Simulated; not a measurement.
# From tau_t/tau_q, charges back to distance d of the charges from the interface

Model: low-temperature mobility of a two-dimensional electron gas with static screening. Computed by a small Python program. Command: `OMP_NUM_THREADS=1 python calculate.py 3028345 3028346 out.jsonl twodeg inv`. One thread of a shared host (Intel(R) Xeon(R) Processor @ 2.30GHz), about 0.02 s of CPU time with the checks.

One subband is filled, the gas is degenerate and scatters at the Fermi circle; one permittivity serves on both sides of the interface. All formulas are in SI units, masses times m_0. Piezoelectric and polar phonons are left out, and n_s is taken as set by a gate, independent of N_i.

Inputs (values chosen for the exercise, modelled on a GaAs heterojunction):
```
quantity                     value    unit
in-plane mass m             0.0651     m_0
mass across the layer m_z   0.0696     m_0
permittivity eps              12.9       -
valley degeneracy g_v            1       -
sheet density n_s          1.6e+12  1/cm^2
depletion charge N_d       2.1e+10  1/cm^2
roughness height Delta        0.39      nm
correlation length Lambda      1.7      nm
remote charge density N_i  1.6e+12  1/cm^2
```

Wave function: ideal sheet. Roughness spectrum: exponential.

Constants: m_0 = 9.1093837015e-31 kg; e = 1.602176634e-19 C; eps_0 = 8.8541878128e-12 F/m; hbar = 1.054571817e-34 J s.

Method:
- k_F = sqrt(2 pi n_s/g_v); E_F = hbar^2 k_F^2/(2 m); q_TF = g_v m e^2/(2 pi eps eps_0 hbar^2); Fang-Howard parameter b = [12 m_z e^2 (N_d + 11 n_s/32)/(eps eps_0 hbar^2)]^(1/3), mean depth 3/b; effective field F = e (N_d + n_s/2)/(eps eps_0).
- Form factors of a sheet of zero thickness: G(q) = 1, P(q) = exp(-q d). Dielectric function eps(q) = 1 + q_TF G(q)/q, with q = 2 k_F sin(theta/2).
- Remote charges: <|U|^2> = N_i [e^2 P(q)/(2 eps eps_0 q)]^2.
- 1/tau_t = (m/(pi hbar^3)) int_0^pi (1 - cos theta) <|U|^2>/eps(q)^2 dtheta; the quantum rate 1/tau_q drops the factor (1 - cos theta); 200 Gauss-Legendre points in s with theta = pi s^2, s from 0 to 1; mu = e tau_t/m.

Problem. A run gave the result below. Find the distance d of the charges from the interface, known to lie between 41 and 86 nm.

tau_t/tau_q, charges = 1530.389

Solution.

Each step takes the trial c = (a f_b - b f_a)/(f_b - f_a), f being the result less the target and a, b, c the logarithms of the listed values; c replaces end b, the old b replaces a if the sign of f changed, and otherwise f_a is halved.

Scan of the range:
```
distance d of the charges from the interface (nm)  tau_t/tau_q, charges
41.0                                                             835.29
46.4                                                            1047.49
52.5                                                            1315.48
59.4                                                            1654.74
67.2                                                            2084.43
76.0                                                            2628.00
86.0                                                            3321.36
```

False position (Illinois rule, in the logarithm of the input) inside the bracket:
```
step    end a    end b    trial  tau_t/tau_q, charges
1     52.5000  59.4000  56.7714               1520.98
2     59.4000  56.7714  56.9525               1530.01
3     59.4000  56.9525  56.9669               1530.73
4     56.9525  56.9669  56.9600               1530.39
5     56.9669  56.9600  56.9600               1530.39
```

tau_t/tau_q, charges rises at every point of a 13-point scan of the range (every second point is shown), so one value fits; it is bracketed by 52.5 and 59.4. Answer: distance d of the charges from the interface = 56.96 nm.

Caution: E_F exceeds 1.1 (hbar^2 e^2 F^2/2 m_z)^(1/3), of the order of the first subband spacing (1.75 times that in a triangular well, less with self-consistent band bending), so a second subband may fill.
